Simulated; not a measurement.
Worked calculation: low-temperature mobility of a two-dimensional electron gas with static screening. Computed by a small Python program that keeps every step. Command: `OMP_NUM_THREADS=1 python calculate.py 3003172 3003173 out.jsonl twodeg walk`. One thread of a shared host (Intel(R) Xeon(R) Processor @ 2.30GHz), about 0.01 s of CPU time with the checks. Intermediate numbers are printed to about 6 digits and carried at full precision; extremes and crossings named in words are read from the listed rows.

One subband is filled, the gas is degenerate and scatters at the Fermi circle; one permittivity serves on both sides of the interface. All formulas are in SI units, masses times m_0. Piezoelectric and polar phonons are left out, and n_s is taken as set by a gate, independent of N_i.

Inputs (values chosen for the exercise, modelled on a GaAs heterojunction):

| quantity | value | unit |
|---|---|---|
| in-plane mass m | 0.0667 | m_0 |
| mass across the layer m_z | 0.0689 | m_0 |
| permittivity eps | 13 | - |
| valley degeneracy g_v | 1 | - |
| sheet density n_s | 7.6e+12 | 1/cm^2 |
| depletion charge N_d | 7.4e+10 | 1/cm^2 |
| roughness height Delta | 0.71 | nm |
| correlation length Lambda | 4.4 | nm |
| remote charge density N_i | 2.9e+10 | 1/cm^2 |
| distance d of the charges from the interface | 13 | nm |
| density rho | 5320 | kg/m^3 |
| sound velocity v_l | 5220 | m/s |
| deformation potential D_A | 12 | eV |
| temperature T | 77 | K |

Wave function: Fang-Howard. Roughness spectrum: exponential.

Constants: m_0 = 9.1093837015e-31 kg; e = 1.602176634e-19 C; eps_0 = 8.8541878128e-12 F/m; hbar = 1.054571817e-34 J s; k_B = 1.380649e-23 J/K.

## Fermi circle, screening and layer thickness

k_F = sqrt(2 pi n_s/g_v); E_F = hbar^2 k_F^2/(2 m); q_TF = g_v m e^2/(2 pi eps eps_0 hbar^2); Fang-Howard parameter b = [12 m_z e^2 (N_d + 11 n_s/32)/(eps eps_0 hbar^2)]^(1/3), mean depth 3/b; effective field F = e (N_d + n_s/2)/(eps eps_0).

k_F = 0.691030 1/nm

E_F = 272.766 meV

q_TF = 0.193915 1/nm

b = 0.740317 1/nm

mean depth = 4.05232 nm

effective field F = 0.539235 MV/cm

q_TF/(2 k_F) = 0.14: screening is weak for back-scattering. Caution: E_F exceeds 100 meV in a band of small mass, where non-parabolicity and upper valleys, left out here, matter. Caution: E_F exceeds 1.1 (hbar^2 e^2 F^2/2 m_z)^(1/3), of the order of the first subband spacing (1.75 times that in a triangular well, less with self-consistent band bending), so a second subband may fill.

## The integrands at a few angles

Form factors with u = q/b: screening G(q) = [1 + 9u/8 + 3u^2/8]/(1 + u)^3, remote charge P(q) = exp(-q d)/(1 + u)^3. Dielectric function eps(q) = 1 + q_TF G(q)/q, with q = 2 k_F sin(theta/2). Roughness: <|U|^2> = (e F)^2 S(q), S = pi Delta^2 Lambda^2/(1 + q^2 Lambda^2/2)^(3/2). Remote charges: <|U|^2> = N_i [e^2 P(q)/(2 eps eps_0 q)]^2. The last two columns are (m/(pi hbar^3)) <|U|^2>/eps(q)^2.

Integrands (1e9/(s rad)):

| theta (degrees) | q (1/nm) | G | eps(q) | roughness | remote charges |
|---|---|---|---|---|---|
| 5 | 0.06028 | 0.865086 | 3.78269 | 2504.15 | 1.49112e+02 |
| 15 | 0.18039 | 0.673938 | 1.72445 | 8415.72 | 1.52507e+00 |
| 30 | 0.35770 | 0.499928 | 1.27102 | 6974.70 | 2.46981e-03 |
| 60 | 0.69103 | 0.328865 | 1.09229 | 2372.62 | 3.14581e-08 |
| 90 | 0.97726 | 0.251320 | 1.04987 | 1044.14 | 3.34208e-12 |
| 135 | 1.27686 | 0.200496 | 1.03045 | 516.98 | 3.20713e-16 |
| 180 | 1.38206 | 0.187043 | 1.02624 | 416.46 | 1.31980e-17 |

## Interface roughness

1/tau_t = (m/(pi hbar^3)) int_0^pi (1 - cos theta) <|U|^2>/eps(q)^2 dtheta; the quantum rate 1/tau_q drops the factor (1 - cos theta); 200 Gauss-Legendre points in s with theta = pi s^2, s from 0 to 1; mu = e tau_t/m.

tau_t, roughness = 0.359069 ps

tau_q, roughness = 0.137934 ps

roughness mobility = 9468.33 cm^2/(V s)

tau_t/tau_q, roughness = 2.60319

k_F Lambda = 3.04.

## Remote charges

The formulas are those given above.

tau_t, charges = 12284.2 ps

tau_q, charges = 17.1181 ps

remote-charge mobility = 3.23924e+08 cm^2/(V s)

tau_t/tau_q, charges = 717.615

With D = d + 3/b = 17.1 nm, k_F D = 11.78 and q_TF D = 3.31. When both are large, only small angles survive the factor exp(-2 q D) and tau_t/tau_q tends to (2 k_F D)^2, here 555, close to the computed ratio.

## Acoustic phonons

Unscreened deformation potential in equipartition: 1/tau = m D_A^2 k_B T I/(rho v_l^2 hbar^3), I = int |psi|^4 dz = 3 b/16 for the Fang-Howard function (used for both wave-function options); mu = e tau/m. Bloch-Grueneisen temperature T_BG = 2 hbar v_l k_F/k_B.

acoustic mobility = 135265 cm^2/(V s)

T_BG = 55.1049 K

Caution: T is not well above T_BG, where phonon scattering freezes out faster than equipartition says; the acoustic mobility is a lower bound.

## All together

At the Fermi circle the rates add, so 1/mu is the sum; sheet resistance 1/(n_s e mu); mean free path hbar k_F mu/e; the quantum time adds the rates 1/tau_q, with the isotropic acoustic rate e/(m mu).

Mobilities:

| process | mu (cm^2/(V s)) | share of 1/mu (%) |
|---|---|---|
| roughness | 9468.33 | 93.4555 |
| remote charges | 3.23924e+08 | 0.00273171 |
| acoustic phonons | 135265 | 6.54173 |

mobility mu = 8848.68 cm^2/(V s)

sheet resistance = 92.8106 ohm

mean free path = 402.477 nm

Dingle ratio tau_t/tau_q = 2.51785

The largest single share of 1/mu (93 %) belongs to roughness: the field presses the gas against the interface, and the rate goes as F^2. The Dingle ratio of 2.52 lies between the short-range and smooth limits.

Checks made by the program: angular integral against adaptive quadrature (relative difference below 1e-10).
